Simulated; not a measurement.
# Worked calculation: p-n heterojunction, non-linear Poisson equation by Newton steps, Fermi-Dirac statistics

A small program, about 0.2 s, one thread, Intel Xeon 2.30GHz (shared host): `OMP_NUM_THREADS=1 python calculate.py 2040055 2040056 out.jsonl` Printed values are rounded.

One dimension, material 1 (p-type) at x < 0 and material 2 (n-type) at x > 0. Band edges: Ec = -psi in material 1 and -psi + dEc in material 2, Ev = Ec - Eg. Flat quasi-Fermi levels: 0 for holes, +V for electrons. n = Nc F((EFn - Ec)/Vt), p = Nv F((Ev - EFp)/Vt), with F(eta) = F_1/2(eta) = (2/sqrt(pi)) int_0^infinity sqrt(u) du/(1 + exp(u - eta)) (Fermi-Dirac statistics); full ionisation, no interface charge, classical densities; the doping types are chosen for the exercise.

Values chosen for this exercise; band and dielectric values close to those of InP and InAlAs: temperature T = 300 K; band gap of material 1 Eg1 = 1.32 eV; relative permittivity of material 1 er1 = 12.5; conduction-band density of states of material 1 Nc1 = 5.8e17 cm^-3; valence-band density of states of material 1 Nv1 = 1.12e19 cm^-3; band gap of material 2 Eg2 = 1.47 eV; relative permittivity of material 2 er2 = 12.5; conduction-band density of states of material 2 Nc2 = 5.09e17 cm^-3; valence-band density of states of material 2 Nv2 = 9.93e18 cm^-3; conduction-band offset Ec2 - Ec1 dEc = 0.29 eV; acceptor density of material 1 N1 = 8.8e17 cm^-3; donor density of material 2 N2 = 1.3e16 cm^-3; bias of side 1 against side 2 V = 0 V.

Constants: q = 1.602176634e-19 C, kB = 1.380649e-23 J/K, Vt = kB T/q, eps0 = 8.8541878128e-14 F/cm where lengths are in cm. Results are converted to the units shown.

## Offsets and end potentials

dEv = Ev1 - Ev2 = Eg2 - Eg1 - dEc. Neutrality of the majority carriers far from the junction: Nv1 F((-psi_L - Eg1)/Vt) = N1 and Nc2 F((V + psi_R - dEc)/Vt) = N2. Total bending psi_R - psi_L.

dEv = -0.14 eV
psi_L = -1.254956 V
psi_R = 0.1954212 V
psi_R - psi_L = 1.450378 V

The alignment is staggered (type II): dEc and dEv have opposite signs.

## Permittivity of the intervals

| node | x (nm) |
|---|---|
| 0 | -51.4 |
| 1 | -37.3 |
| 2 | -25.8 |
| 3 | -16.5 |
| 4 | -8.8 |
| 5 | -2.55 |
| 6 | 2.55 |
| 7 | 13.3 |
| 8 | 35.7 |
| 9 | 82.9 |
| 10 | 182 |
| 11 | 389 |
| 12 | 825 |

er1 or er2; the interface lies midway in its interval, which gets the series value 2 er1 er2/(er1 + er2).

| interval | eps_r |
|---|---|
| 0 | 12.5 |
| 1 | 12.5 |
| 2 | 12.5 |
| 3 | 12.5 |
| 4 | 12.5 |
| 5 | 12.5 |
| 6 | 12.5 |
| 7 | 12.5 |
| 8 | 12.5 |
| 9 | 12.5 |
| 10 | 12.5 |
| 11 | 12.5 |

## Couplings between neighbouring nodes

a_i = eps0 eps_r/h_i for the interval from node i to i + 1, with h_i = x_(i+1) - x_i in cm.

| interval | coupling a_i (F/cm^2) |
|---|---|
| 0 | 7.849457e-7 |
| 1 | 9.624117e-7 |
| 2 | 1.190079e-6 |
| 3 | 1.437368e-6 |
| 4 | 1.770838e-6 |
| 5 | 2.170144e-6 |
| 6 | 1.029557e-6 |
| 7 | 4.940953e-7 |
| 8 | 2.344859e-7 |
| 9 | 1.116825e-7 |
| 10 | 5.346732e-8 |
| 11 | 2.538471e-8 |

## Starting potential

| node | material |
|---|---|
| 0 | 1 |
| 1 | 1 |
| 2 | 1 |
| 3 | 1 |
| 4 | 1 |
| 5 | 1 |
| 6 | 2 |
| 7 | 2 |
| 8 | 2 |
| 9 | 2 |
| 10 | 2 |
| 11 | 2 |
| 12 | 2 |

psi_L + (psi_R - psi_L)(1 + tanh(x/s))/2 on the inner nodes with s = 73 nm, psi_L and psi_R on the ends.

| node | psi at the start (V) |
|---|---|
| 0 | -1.254956 |
| 1 | -0.871108 |
| 2 | -0.775903 |
| 3 | -0.690945 |
| 4 | -0.616767 |
| 5 | -0.555089 |
| 6 | -0.504446 |
| 7 | -0.399087 |
| 8 | -0.200927 |
| 9 | 0.059762 |
| 10 | 0.185581 |
| 11 | 0.195387 |
| 12 | 0.195421 |

## Iteration 1: densities, residual and Jacobian diagonal

n_i = Nc F(a_n), a_n = (V - Ec_i)/Vt; p_i = Nv F(a_p), a_p = (Ec_i - Eg)/Vt; rho_i = p_i - n_i + C_i with C = -N1 or +N2; g_i = (Nc F'(a_n) + Nv F'(a_p))/Vt with F' = F_-1/2(eta) = (1/sqrt(pi)) int_0^infinity u^(-1/2) du/(1 + exp(u - eta)). Box widths w_i = (h_(i-1) + h_i)/2 in cm. Residual F_i = a_i (psi_(i+1) - psi_i) - a_(i-1) (psi_i - psi_(i-1)) + q rho_i w_i; Jacobian: a_(i-1) and a_i beside the diagonal, b_i = -a_(i-1) - a_i - q g_i w_i on it. The two end nodes are fixed.

| node | n (cm^-3) | p (cm^-3) |
|---|---|---|
| 0 | 4.798309e-4 | 8.8e17 |
| 1 | 1347.270 | 3.222309e11 |
| 2 | 53558.10 | 8.105817e9 |
| 3 | 1.432412e6 | 3.030777e8 |
| 4 | 2.524671e7 | 1.719560e7 |
| 5 | 2.743715e8 | 1.582279e6 |
| 6 | 22941.02 | 4.447758e7 |
| 7 | 1.350725e6 | 7.554172e5 |
| 8 | 2.880749e9 | 354.2000 |
| 9 | 6.900340e13 | 0.01478641 |
| 10 | 8.909829e15 | 1.138145e-4 |
| 11 | 1.298301e16 | 7.788673e-5 |
| 12 | 1.3e16 | 7.778402e-5 |

| node | residual F (C/cm^2) | diagonal b (F/cm^2) |
|---|---|---|
| 1 | -3.901429e-7 | -1.747360e-6 |
| 2 | -1.371499e-7 | -2.152491e-6 |
| 3 | -1.143291e-7 | -2.627447e-6 |
| 4 | -9.574219e-8 | -3.208206e-6 |
| 5 | -7.933010e-8 | -3.940982e-6 |
| 6 | 2.205586e-10 | -3.199701e-6 |
| 7 | -7.111003e-9 | -1.523652e-6 |
| 8 | -2.953364e-8 | -7.285813e-7 |
| 9 | -3.192115e-8 | -3.492965e-7 |
| 10 | -3.497833e-9 | -1.005075e-6 |
| 11 | -4.359132e-10 | -2.642606e-6 |

## Iteration 1: Newton step

Solve the tridiagonal system a_(i-1) d_(i-1) + b_i d_i + a_i d_(i+1) = -F_i for nodes 1 to 11, with d = 0 on fixed nodes. Each component d is damped to sign(d) Vt ln(1 + |d|/Vt) before it is added.

| node | Newton step d, before damping (V) |
|---|---|
| 1 | -0.979189 |
| 2 | -1.372441 |
| 3 | -1.575217 |
| 4 | -1.663567 |
| 5 | -1.681213 |
| 6 | -1.659058 |
| 7 | -1.612571 |
| 8 | -1.501314 |
| 9 | -1.140928 |
| 10 | -0.130408 |
| 11 | -0.002803 |

| node | psi after iteration 1 (V) |
|---|---|
| 0 | -1.254956 |
| 1 | -0.965737 |
| 2 | -0.879069 |
| 3 | -0.797611 |
| 4 | -0.724822 |
| 5 | -0.663413 |
| 6 | -0.612432 |
| 7 | -0.506349 |
| 8 | -0.306372 |
| 9 | -0.038724 |
| 10 | 0.139070 |
| 11 | 0.192725 |
| 12 | 0.195421 |

## Course of the Newton iteration

Stop when the largest undamped |d| is below 1e-9 V, or after 80 iterations.

Course of the iteration:

| iteration | largest \|F\| (C/cm^2) | largest \|d\| (V) | at node |
|---|---|---|---|
| 1 | 3.90e-7 | 1.68 | 5 |
| 2 | 3.24e-7 | 1.65 | 5 |
| 3 | 2.60e-7 | 1.64 | 5 |
| 4 | 1.96e-7 | 1.44 | 7 |
| 5 | 1.10e-7 | 0.810 | 8 |
| 6 | 1.90e-7 | 0.358 | 8 |
| 7 | 1.09e-7 | 0.115 | 9 |
| 8 | 4.96e-8 | 0.0575 | 9 |
| 9 | 1.03e-8 | 0.0265 | 9 |
| 10 | 3.36e-9 | 8.19e-3 | 9 |
| 11 | 3.99e-10 | 1.07e-3 | 9 |
| 12 | 6.04e-12 | 2.16e-5 | 9 |
| 13 | 2.45e-15 | 9.01e-9 | 9 |
| 14 | < 1e-19 | < 1e-12 | 9 |

Converged in 14 iterations. Once the step is below 0.1 Vt, 3 more iteration(s) reach the threshold: near the solution the error is roughly squared each time.

## Band edges, densities and displacement

| node | converged psi (V) |
|---|---|
| 0 | -1.254956 |
| 1 | -1.254861 |
| 2 | -1.254113 |
| 3 | -1.249654 |
| 4 | -1.230845 |
| 5 | -1.182262 |
| 6 | -1.108023 |
| 7 | -1.027200 |
| 8 | -0.880229 |
| 9 | -0.601667 |
| 10 | -0.153227 |
| 11 | 0.187266 |
| 12 | 0.195421 |

Ec, Ev, n and p as defined; D = a_k (psi_(k+1) - psi_k) on the interval that holds the interface.

| node | Ec (eV) | Ev (eV) | n (cm^-3) | p (cm^-3) |
|---|---|---|---|---|
| 0 | 1.254956 | -0.065044 | 4.798309e-4 | 8.8e17 |
| 1 | 1.254861 | -0.065139 | 4.816015e-4 | 8.768517e17 |
| 2 | 1.254113 | -0.065887 | 4.957500e-4 | 8.524809e17 |
| 3 | 1.249654 | -0.070346 | 5.890605e-4 | 7.204340e17 |
| 4 | 1.230845 | -0.089155 | 0.001219402 | 3.520871e17 |
| 5 | 1.182262 | -0.137738 | 0.007985375 | 5.427286e16 |
| 6 | 1.398023 | -0.071977 | 1.663265e-6 | 6.005024e17 |
| 7 | 1.317200 | -0.152800 | 3.790741e-5 | 2.689143e16 |
| 8 | 1.170229 | -0.299771 | 0.01116194 | 9.141402e13 |
| 9 | 0.891667 | -0.578333 | 533.7905 | 1.911539e9 |
| 10 | 0.443227 | -1.026773 | 1.823189e10 | 55.96572 |
| 11 | 0.102734 | -1.367266 | 9.505878e15 | 1.066338e-4 |
| 12 | 0.094579 | -1.375421 | 1.3e16 | 7.778402e-5 |

D = 161.1095 nC/cm^2

## Check against the first integral

Exact first integral: on each side D^2/(2 eps0 er) = G, G = q [Vt (nI_j - nI_b) + Vt (pI_j - pI_b) - C (psi_j - psi_b)], with C = -N1 or +N2, b the neutral end of that side, and nI, pI the densities with F_1/2 replaced by F_3/2(eta) = (4/(3 sqrt(pi))) int_0^infinity u^(3/2) du/(1 + exp(u - eta)). D is continuous, so er1 G1(psi_j) = er2 G2(psi_j) fixes psi_j. Ends from Nv1 F((-psi_L - Eg1)/Vt) = N1 and Nc2 F((V + psi_R - dEc)/Vt) = N2. D is counted positive when psi rises towards material 2.

psi_j = -1.142914 V
D = 164.0007 nC/cm^2
psi_j - psi_L = 0.1120426 V
psi_R - psi_j = 1.338335 V
Ec1 - EFn at the interface = 1.142914 eV
Ec2 - EFn at the interface = 1.432914 eV

Material 2 takes 92.3 % of the bending. The 13-node mesh gave D = 161.1 nC/cm^2, 1.8 % below the exact value in size.
